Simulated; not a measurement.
Sheet resistance and Hall data of a diffused or implanted layer. From Hall mobility back to peak concentration N_0. Computed by a small Python program. Command: `OMP_NUM_THREADS=1 python calculate.py 3001832 3001833 out.jsonl layer inv`. One thread of a shared host (Intel(R) Xeon(R) Processor @ 2.30GHz), about 0.02 s of CPU time with the checks.

Carriers are taken equal to the net active doping down to the junction (full ionisation, which deep dopants in wide-gap hosts do not reach; no spill-over, no depletion), and the Hall factor is 1.

Inputs (values chosen for the exercise, modelled on nitrogen in 4H-SiC): mu_min = 39.5 cm^2/(V s); mu_max = 927 cm^2/(V s); N_ref = 1.9e+17 1/cm^3; exponent alpha = 0.63; length scale l = 9.6 nm; background doping N_B (opposite type) = 9.2e+15 1/cm^3.

Profile: complementary error function. Activation: complete.

Constants: e = 1.602176634e-19 C.

Method:
- N(x) = N_0 erfc(x/l), dose N_0 l/sqrt(pi), junction x_j = l erfc^-1(N_B/N_0).
- Mobility mu = mu_min + (mu_max - mu_min)/(1 + (N_t/N_ref)^alpha), N_t = active doping + N_B; carriers n = active doping - N_B, all dopants active.
- Integrals from x_0 (0 unless stated) to x_j by the midpoint rule on 400 even intervals: 1/R_s = e int n mu dx; sheet density n_s = int n dx; Hall sheet density (int n mu dx)^2/int n mu^2 dx; Hall mobility int n mu^2 dx/int n mu dx.
- Mean conductivity 1/(R_s x_j); mean mobility 1/(e n_s R_s).

Question. A run gave the result below. Find the peak concentration N_0, known to lie between 3.8e+18 and 9e+18 1/cm^3.

Hall mobility = 210.0185 cm^2/(V s)

Answer.

Each step takes the trial c = (a f_b - b f_a)/(f_b - f_a), f being the result less the target and a, b, c the logarithms of the listed values; c replaces end b, the old b replaces a if the sign of f changed, and otherwise f_a is halved.

Scan of the range:
```
peak concentration N_0 (1/cm^3)  Hall mobility (cm^2/(V s))
3.80e+18                                            245.845
4.39e+18                                            234.324
5.07e+18                                            223.272
5.85e+18                                            212.727
6.75e+18                                            202.615
7.80e+18                                            192.833
9.00e+18                                            183.574
```

False position (Illinois rule, in the logarithm of the input) inside the bracket:
```
step        end a        end b        trial  Hall mobility (cm^2/(V s))
1     5.85000e+18  6.75000e+18  6.07859e+18                     209.976
2     5.85000e+18  6.07859e+18  6.07155e+18                     210.059
3     6.07859e+18  6.07155e+18  6.07500e+18                     210.018
4     6.07155e+18  6.07500e+18  6.07500e+18                     210.018
```

Hall mobility falls at every point of a 13-point scan of the range (every second point is shown), so one value fits; it is bracketed by 5.85e18 and 6.75e18. Answer: peak concentration N_0 = 6.075e18 1/cm^3.
